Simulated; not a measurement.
Liquidus of a compound AB in a simple-solution melt, liquid-phase epitaxy and vapour pressures: one step, computed by a small program. Command: `OMP_NUM_THREADS=1 python calculate.py 3005092 3005093 out.jsonl liq35 walk`. One thread of a shared host (Intel(R) Xeon(R) Processor @ 2.30GHz), about 0.04 s of CPU time with the checks.

x is the atom fraction of B in the melt. The melt is a simple solution: R T ln gamma_B = W (1 - x)^2, R T ln gamma_A = W x^2, W = a + b T. The solid AB is stoichiometric.

Problem. Vapour pressures and congruent evaporation. Liquidus (Vieland): f(x) = R T ln[4 x (1 - x)] + 2 W (1/2 - x)^2 + S_F (T_F - T) = 0. Over the A-rich liquidus: p_A = gamma_A (1 - x) exp(S_A/R - H_A/(R T)), p_B2 = [gamma_B x exp(S_B/R - H_B/(R T))]^2, in bar. Free evaporation is congruent while the A flux over this liquidus is at least the B flux; with A and B2 taken as equal in mass for the estimate, T_c solves p_A = 2 p_B2.

Inputs (values chosen for the exercise, modelled on InP for the melt):
```
quantity,value,unit
melting point T_F,1335,K
entropy of fusion S_F,57.1,J/(mol K)
interaction a,18.6,kJ/mol
interaction slope b,-16.8,J/(mol K)
saturation temperature T,791,K
heat of evaporation of A,256,kJ/mol
entropy of evaporation of A,104,J/(mol K)
heat of evaporation of B as (1/2) B2,108,kJ/mol
entropy of evaporation of B as (1/2) B2,60.9,J/(mol K)
```

Constants: R = 8.314462618 J/(mol K).

Give: log10 p_A; log10 p_B2; congruent temperature T_c.

Solution.

log10 p_A = -11.473

log10 p_B2 = -12.856

congruent temperature T_c = 955.14 K

T is below T_c: the surface evaporates congruently and no droplets form.
